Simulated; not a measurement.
Hydrogen passivation and dissociation of interface defects with a spread of activation energies: one step, computed by a small program.

All defects start passivated and lose hydrogen by HP -> P + H; no hydrogen is supplied. Activation energies are normally distributed.

Question. A five-point average. b = k_d0 exp(-E_d/k_B T); the active share of one kind of site is 1 - exp(-b t). Gauss-Hermite nodes for a unit normal variable, z = 0, +/-1.355626, +/-2.856970 with weights 0.533333, 0.222076, 0.011257; the energy is E_d + s_d z.

Inputs (values chosen for the exercise, close to those used for dangling bonds at Si/SiO2): mean dissociation energy E_d = 2.95 eV; spread s_d = 0.079 eV; prefactor k_d0 = 9.7e+12 1/s; anneal temperature T = 720 K; anneal time t = 6500 s.

Ambient: vacuum.

Constants: k_B = 8.617333262e-05 eV/K.

Give: Nodes; active share, five points.

Answer.

Nodes:
```
z            weight  energy (eV)  rate (1/s)  active share
-2.856970  0.011257        2.724   8.270e-07     5.361e-03
-1.355626  0.222076        2.843   1.223e-07     7.944e-04
0.000000   0.533333        2.950   2.176e-08     1.414e-04
1.355626   0.222076        3.057   3.873e-09     2.517e-05
2.856970   0.011257        3.176   5.726e-10     3.722e-06
```

active share, five points = 3.178e-04

The run behind this needed 0.01 s of wall time on one thread of Intel Xeon at 2.3 GHz. The host was shared, so the time is rough.
